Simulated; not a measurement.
# Inputs raised by 5 %, one at a time

Model: scattering rates of a carrier in a spherical band by Fermi's golden rule. Computed by a small Python program. Command: `OMP_NUM_THREADS=1 python calculate.py 3006758 3006759 out.jsonl scatter sens`. One thread of a shared host (Intel(R) Xeon(R) Processor @ 2.30GHz), about 0.02 s of CPU time with the checks.

For isotropic or elastic processes the rate listed is the momentum relaxation rate; for polar optical scattering the out-scattering rate W and the momentum rate W (1 - (k'/k) <cos>) differ. Transfer to upper valleys is left out, so total rates above their minima (about 0.3 eV in GaAs) are too low.

Inputs (values chosen for the exercise, modelled on ZnO):
```
quantity                               value    unit
effective mass m                       0.274     m_0
static permittivity eps_s                8.1       -
high-frequency permittivity eps_inf      3.7       -
density rho                             5610  kg/m^3
sound velocity v_l                      6620     m/s
acoustic deformation potential D_A       7.9      eV
optical phonon energy hbar w            73.3     meV
piezoelectric coupling K                 0.2       -
ionised impurity density N_I         5.3e+16  1/cm^3
temperature T                            300       K
carrier energy E                          22     meV
neutral impurity density N_n         2.9e+17  1/cm^3
```

Crystal: polar. Band: parabolic. Impurity formula: Brooks-Herring. Further scattering: neutral impurities.

Constants: k_B = 8.617333262e-05 eV/K; eps_0 = 8.8541878128e-12 F/m; k_B = 1.380649e-23 J/K; e = 1.602176634e-19 C; hbar = 1.054571817e-34 J s; m_0 = 9.1093837015e-31 kg; hbar = 6.582119569e-16 eV s.

Method:
- Phonon occupation N_q = 1/(exp(hbar w/(k_B T)) - 1).
- Debye screening by free carriers of density N_I: L_s = sqrt(eps_s eps_0 k_B T/(e^2 N_I)).
- Parabolic band: E = hbar^2 k^2/(2 m), speed v = hbar k/m, states per spin, volume and energy g(E) = m k/(2 pi^2 hbar^2). Masses are multiplied by m_0 and all formulas are in SI units.
- Acoustic deformation potential (elastic, equipartition, absorption and emission together): 1/tau = 2 pi k_B T D_A^2 g(E)/(hbar rho v_l^2).
- Singly charged impurities, momentum relaxation: 1/tau = N_I e^4 m (1 + 2 alpha E) Phi/(8 pi (eps_s eps_0)^2 hbar^3 k^3), with alpha = 0 for a parabolic band.
- Brooks-Herring: Phi = ln(1 + b) - b/(1 + b), b = 4 k^2 L_s^2.
- Polar optical, unscreened: W = e^2 w (1/eps_inf - 1/eps_s) m (1 + 2 alpha E') ln|(k + k')/(k - k')| / (4 pi eps_0 hbar^2 k), times N_q for absorption (E' = E + hbar w) and N_q + 1 for emission (E' = E - hbar w > 0), with alpha = 0 for a parabolic band; mean cosine of the angle <cos> = (k^2 + k'^2)/(2 k k') - 1/ln|(k + k')/(k - k')|.
- Momentum rate of a polar process: W (1 - (k'/k) <cos>).
- Piezoelectric (elastic, unscreened, momentum relaxation): 1/tau = e^2 K^2 k_B T m (1 + 2 alpha E)/(2 pi eps_s eps_0 hbar^3 k), with alpha = 0 for a parabolic band.
- Neutral impurities (Erginsoy): 1/tau = 20 N_n a_B hbar/m, a_B = 4 pi eps_s eps_0 hbar^2/(m e^2).
- Rates add: 1/tau_m is the sum, and the mean free path is v tau_m.

Runs; columns: (1) input moved; (2) from; (3) to; (4) acoustic rate (1/s); (5) ionised-impurity rate (1/s); (6) momentum relaxation time tau_m (fs); (7) mean free path (nm):
```
(1)                                        (2)     (3)        (4)        (5)    (6)    (7)
base run                                     -       -  7.273e+11  3.602e+12  56.55  9.504
effective mass m (m_0)                   0.274  0.2877  7.825e+11  3.558e+12  56.91  9.333
static permittivity eps_s                  8.1   8.505  7.273e+11  3.307e+12  57.09  9.594
sound velocity v_l (m/s)                  6620    6951  6.596e+11  3.602e+12  56.77  9.541
acoustic deformation potential D_A (eV)    7.9   8.295  8.018e+11  3.602e+12  56.32  9.465
optical phonon energy hbar w (meV)        73.3  76.965  7.273e+11  3.602e+12  58.25  9.789
temperature T (K)                          300     315  7.636e+11  3.646e+12  53.45  8.983
carrier energy E (meV)                      22    23.1  7.452e+11  3.389e+12  57.64  9.926
```

Exponents ln(y'/y) / ln(x'/x):
```
input                               acoustic rate  ionised-impurity rate  momentum relaxation time tau_m  mean free path
effective mass m                              1.5                 -0.251                           0.128          -0.372
static permittivity eps_s                     0.0                 -1.751                           0.192           0.192
sound velocity v_l                           -2.0                  0.000                           0.079           0.079
acoustic deformation potential D_A            2.0                  0.000                          -0.086          -0.086
optical phonon energy hbar w                  0.0                  0.000                           0.604           0.604
temperature T                                 1.0                  0.249                          -1.155          -1.155
carrier energy E                              0.5                 -1.251                           0.390           0.890
```

To which inputs is each result most sensitive?

Among the inputs moved here: acoustic rate answers most in size to acoustic deformation potential D_A (exponent +2.000), and about equally to sound velocity v_l (-2.000); its exponent is below 0.0005 for static permittivity eps_s, optical phonon energy hbar w. Its exponent +1.500 in effective mass m: g(E) scales as m^(3/2). Its exponent -2.000 in sound velocity v_l: the elastic constant rho v_l^2 stands in the denominator. Ionised-impurity rate answers most in size to static permittivity eps_s (exponent -1.751), next to carrier energy E (-1.251); its exponent is below 0.0005 for sound velocity v_l, acoustic deformation potential D_A, optical phonon energy hbar w. Momentum relaxation time tau_m answers most in size to temperature T (exponent -1.155), next to optical phonon energy hbar w (+0.604). Mean free path answers most in size to temperature T (exponent -1.155), next to carrier energy E (+0.890).

Caution (all rows): k times the effective Bohr radius is below 1, so the Born approximation behind the Brooks-Herring rate is rough. Caution (rows base run, effective mass m, static permittivity eps_s, sound velocity v_l, acoustic deformation potential D_A, optical phonon energy hbar w, temperature T): hbar/tau is more than half the carrier energy, so the golden rule and a sharp energy lose their meaning. Caution (all rows): Erginsoy's formula holds for k a_B below about 0.5 and for dopants that stay neutral, which means low temperature; elsewhere it is only a rough constant rate.
